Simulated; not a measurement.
Changing the temperature T: gas equilibrium in the Si-H-Cl system over solid silicon: deposition, etching and selectivity. Computed by a small Python program. Command: `OMP_NUM_THREADS=1 python calculate.py 3026358 3026359 out.jsonl sicl sweep`. One thread of a shared host (Intel(R) Xeon(R) Processor @ 2.30GHz), about 0.3 s of CPU time with the checks.

Ideal gas over pure silicon; species H2, HCl, SiCl4, SiHCl3, SiH2Cl2, SiCl2; Cl2 and SiH4 are negligible. Pressures in bar.

Inputs (values chosen for the exercise, modelled on the Si-H-Cl system): pressure p = 0.01 bar; source per H2 in the feed y_s = 0.16; HCl per H2 in the feed y_h = 0.0023; start: log10 p(HCl)/bar = -2; largest number of steps = 60.

Silicon source: SiH2Cl2.

dH of formation from Si, H2, Cl2 (kJ/mol): HCl -94.25, SiCl4 -661.1, SiHCl3 -499.5, SiH2Cl2 -326.7, SiCl2 -171.5

dS of formation (J/(mol K)): HCl 5.87, SiCl4 -130, SiHCl3 -106, SiH2Cl2 -92, SiCl2 35.4

Constants: R = 8.314462618 J/(mol K).

Method:
- Per H2: Cl = 2 y_s + y_h, H = 2 + 2 y_s + y_h, Si = y_s. Cl/H is conserved; Si/Cl is not.
- K_i = exp[-(dH_i - T dS_i)/(R T)]. Eliminating Cl2 with HCl, a species SiH_a Cl_c has p = K_i K_HCl^(-c) p(HCl)^c p(H2)^((a - c)/2) =: Q_i p(HCl)^c p(H2)^((a - c)/2).
- Two unknowns: for a trial p(HCl), p(H2) follows from the sum of pressures = p; the residual is r = log10[(sum c p)/(2 p(H2) + sum a p)] - log10(Cl/H), the sums running over all species with c chlorine and a hydrogen atoms, HCl included.
- Newton steps in log10 p(HCl) with a backward difference of 1e-6; where no p(H2) fits (a dash) the trial is lowered by 0.5 and later steps stay below it, by halving; the larger root for p(H2) is taken; stop at |r| < 1e-10.
- (Si/Cl) in equilibrium = sum of silicon species/(sum c p). Yield = 1 - (Si/Cl)eq/(Si/Cl)feed: positive for deposition, negative for etching. The feed is at the boundary when y_s/(Cl per H2) equals the equilibrium ratio.

One run for each value:
```
temperature T (K)  equilibrium yield  Si/Cl in equilibrium  share of chlorine as HCl
950                           0.4924                0.2520                    0.0682
1030                          0.5194                0.2386                    0.1336
1110                          0.5436                0.2266                    0.2298
1190                          0.5435                0.2266                    0.3431
1280                          0.5093                0.2436                    0.4378
1360                          0.4808                0.2578                    0.4635
1440                          0.4630                0.2666                    0.4613
1520                          0.4501                0.2730                    0.4523
1600                          0.4392                0.2784                    0.4427
```

Over the rows, equilibrium yield goes from 0.492 through a maximum among these rows, 0.544 at 1110, to 0.439; Si/Cl in equilibrium goes from 0.252 through a minimum among these rows, 0.227 at 1110, to 0.278; share of chlorine as HCl goes from 0.0682 through a maximum among these rows, 0.464 at 1360, to 0.443.

Caution (rows 950, 1030, 1110): at this temperature surface kinetics limit the rate, and the equilibrium yield only bounds the size of the real one.

Extremes, crossings and ranges named in words are read from the listed rows.
